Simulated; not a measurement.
Worked calculation: sublimation growth of silicon carbide: vapour species, transport through an inert gas, growth rate and heat balance. Computed by a small Python program that keeps every step. Command: `OMP_NUM_THREADS=1 python calculate.py 3120071 3120072 out.jsonl pvt walk`. One thread of a shared host (Intel(R) Xeon(R) Processor @ 2.30GHz), about 0.01 s of CPU time with the checks. Intermediate numbers are printed to about 6 digits and carried at full precision; extremes and crossings named in words are read from the listed rows.

One-dimensional transport from source to seed; both surfaces are in equilibrium with SiC and carbon. Silicon is in excess in the vapour, so the carbon flux sets the growth. Molar volume of SiC 12.47 cm^3/mol; masses 28.09, 68.18 and 52.11 g/mol for Si, Si2C and SiC2.

Inputs (values chosen for the exercise, of the order of those over SiC in contact with graphite):
```
quantity                             value      unit
A(Si)                                12.83         -
B(Si)                                27470         K
A(Si2C)                              14.87         -
B(Si2C)                              34130         K
A(SiC2)                              15.15         -
B(SiC2)                              34050         K
seed temperature T                    2600         K
source less seed temperature            28         K
gap L                                  2.6        cm
inert gas pressure p                   410        Pa
diffusivity at 273 K and 1e5 Pa       0.15    cm^2/s
temperature exponent of D             1.67         -
sticking coefficient alpha            0.63         -
thermal conductivity of the crystal    0.3  W/(cm K)
heat released per mole of SiC          596    kJ/mol
boule length                           3.7        cm
```

Constants: k_B = 1.380649e-23 J/K; u = 1.6605390666e-27 kg; N_A = 6.02214076e+23 1/mol.

## Vapour at seed and source

log10(p_i/Pa) = A_i - B_i/T. Si/C = (p_Si + 2 p_Si2C + p_SiC2)/(p_Si2C + 2 p_SiC2); the carbon carried is p_Si2C + 2 p_SiC2.

pressures at the seed (Pa): Si 183.914, Si2C 55.345, SiC2 113.200

pressures at the source (Pa): Si 238.333, Si2C 76.373, SiC2 156.091

Si/C in the vapour at the seed = 1.44742

total at the source = 470.797 Pa

ratio of carbon carried, source over seed = 1.37910

Si is the main species at the seed. Caution: the vapour is not dilute in the inert gas, so convective (Stefan) flow, left out here, raises the flux.

## Transport and growth rate

D = D0 (T_m/273)^n (1e5/p) at the mean temperature T_m. Flux of species i: J_i = (p_source - p_seed)/(R_d + R_i), R_d = k_B T_m L/D, R_i = 2 sqrt(2 pi m_i k_B T_m)/alpha for the two surfaces. Growth rate = (J_Si2C + 2 J_SiC2) V_m/N_A. Excess silicon = (J_Si + 2 J_Si2C + J_SiC2)/(J_Si2C + 2 J_SiC2) - 1.

D = 1591.53 cm^2/s

R_d/R_i for SiC2 = 13.2583

fluxes (1/(cm^2 s)): Si 8.74571e+17, Si2C 3.28328e+17, SiC2 6.76464e+17

growth rate = 1.25329 mm/h

excess silicon per SiC grown = 0.313119

time for the boule at this rate = 29.5223 h

Diffusion through the gas limits the rate. These fluxes carry 0.31 silicon atoms per SiC beyond what growth needs; they must escape or react with the walls, and the source is left rich in carbon.

## Self-heating of the growth face

The heat of growth q = rate x heat/V_m must flow back through the boule and raises its face by q h/k. With the back of the boule held at T, the face sits at T + x where x = q(T + x, dT - x) h/k; other heat flows are left out.

heat of growth at the first rate = 1.66391 W/cm^2

rise of the face x = 12.2861 K

rate with self-heating = 0.750335 mm/h

loss of rate = 40.1309 %

## Pressure as the throttle

The formulas are those given above.

Against the inert gas pressure:
```
p (Pa)   D (cm^2/s)  R_d/R_i for SiC2  rate (mm/h)
10      6.52529e+04       3.23373e-01  1.32687e+01
30      2.17510e+04       9.70118e-01  8.96653e+00
100     6.52529e+03       3.23373e+00  4.20177e+00
300     2.17510e+03       9.70118e+00  1.66881e+00
1000    6.52529e+02       3.23373e+01  5.36632e-01
3000    2.17510e+02       9.70118e+01  1.82629e-01
10000   6.52529e+01       3.23373e+02  5.51940e-02
30000   2.17510e+01       9.70118e+02  1.84370e-02
80000   8.15662e+00       2.58698e+03  6.91844e-03
```

The exponent d ln(rate)/d ln p is -0.36 between the first rows and -1.00 between the last; R_d equals R_i at p = 31 Pa. At 8e4 Pa the rate is 0.013 of that at 1000 Pa, which is why a high pressure can hold growth back during heat-up. Rows with p below a few times 470 Pa, the vapour pressure of the source, are outside the dilute model.

Checks made by the program: small-dT limit of the rate against the derivative of the pressures (relative difference 5e-06).
